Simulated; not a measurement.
Ellingham lines: oxide stability, oxygen pressures, gas ratios and reactions at interfaces: one step, computed by a small program. Command: `OMP_NUM_THREADS=1 python calculate.py 3005729 3005730 out.jsonl elling walk`. One thread of a shared host (Intel(R) Xeon(R) Processor @ 2.30GHz), about 0.01 s of CPU time with the checks.

dG = dH - T dS with constant dH and dS, pure solids at unit activity unless said otherwise, pressures in bar. The gas reaction is 2 H2 + O2 -> 2 H2O. Melting, changes of phase, lower oxides and carbides, which would bend or add lines, are left out.

Question. The gas buffer. log10 p(O2) of the gas = dG_gas/(R T ln 10) - 2 log10(ratio); an oxide is in equilibrium with the ratio log10 r* = (dG_gas - dG_oxide)/(2 R T ln 10).

Inputs (values chosen for the exercise, modelled on Al2O3 (oxide 1) and SiO2 (oxide 2)):
```
quantity                                     value       unit
dH of the gas reaction                        -492  kJ/mol O2
dS of the gas reaction                        -110  J/(mol K)
temperature T                                  725          K
gas ratio supplied, reducing over oxidising   0.12          -
```

Reactions per mole of O2: 4/3 Al + O2 -> oxide 1; Si + O2 -> oxide 2. Gas buffer: H2/H2O.

dG of oxide 1 = -978.1 kJ/mol O2

dG of oxide 2 = -786.575 kJ/mol O2

Constants: R = 8.314462618 J/(mol K).

Give: dG of the gas reaction; log10 p(O2) of the gas; log10 r* of oxide 1; log10 r* of oxide 2.

Answer.

dG of the gas reaction = -412.25 kJ/mol O2

log10 p(O2) of the gas = -27.859

log10 r* of oxide 1 = 20.384

log10 r* of oxide 2 = 13.484
